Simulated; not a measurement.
Ellingham lines: oxide stability, oxygen pressures, gas ratios and reactions at interfaces. Changing the gas ratio supplied, reducing over oxidising. Computed by a small Python program. Command: `OMP_NUM_THREADS=1 python calculate.py 3010667 3010668 out.jsonl elling sweep`. One thread of a shared host (Intel(R) Xeon(R) Processor @ 2.30GHz), about 0.01 s of CPU time with the checks.

dG = dH - T dS with constant dH and dS, pure solids at unit activity unless said otherwise, pressures in bar. The gas reaction is 2 H2 + O2 -> 2 H2O. Melting, changes of phase, lower oxides and carbides, which would bend or add lines, are left out.

Inputs (values chosen for the exercise, modelled on WO2 (oxide 1) and MgO (oxide 2)):
```
quantity                 value       unit
dH of oxide 1           -576.5  kJ/mol O2
dS of oxide 1             -174  J/(mol K)
dH of oxide 2            -1208  kJ/mol O2
dS of oxide 2             -216  J/(mol K)
dH of the gas reaction    -492  kJ/mol O2
dS of the gas reaction    -110  J/(mol K)
temperature T              750          K
```

Reactions per mole of O2: W + O2 -> oxide 1; 2 Mg + O2 -> oxide 2. Gas buffer: H2/H2O.

Constants: R = 8.314462618 J/(mol K).

Method. dG = dH - T dS; metal and oxide coexist at log10 p(O2) = dG/(R T ln 10). log10 p(O2) of the gas = dG_gas/(R T ln 10) - 2 log10(ratio); an oxide is in equilibrium with the ratio log10 r* = (dG_gas - dG_oxide)/(2 R T ln 10).

One run for each value:
```
gas ratio supplied, reducing over oxidising  log10 p(O2) of the gas  log10 p(O2) of oxide 1  log10 p(O2) of oxide 2
1.00e-03                                                    -22.520                 -31.062                 -72.848
3.00e-02                                                    -25.474                 -31.062                 -72.848
1.00e+00                                                    -28.520                 -31.062                 -72.848
3.00e+01                                                    -31.474                 -31.062                 -72.848
1.00e+03                                                    -34.520                 -31.062                 -72.848
3.00e+04                                                    -37.474                 -31.062                 -72.848
1.00e+06                                                    -40.520                 -31.062                 -72.848
3.00e+07                                                    -43.474                 -31.062                 -72.848
1.00e+09                                                    -46.520                 -31.062                 -72.848
```

What does the table show, and why?

Over the rows, log10 p(O2) of the gas falls from -22.5 to -46.5; log10 p(O2) of oxide 1 does not change; log10 p(O2) of oxide 2 does not change. Each decade of the ratio moves p(O2) of the gas by two decades; the gas reduces an oxide once its p(O2) lies below that of the oxide.
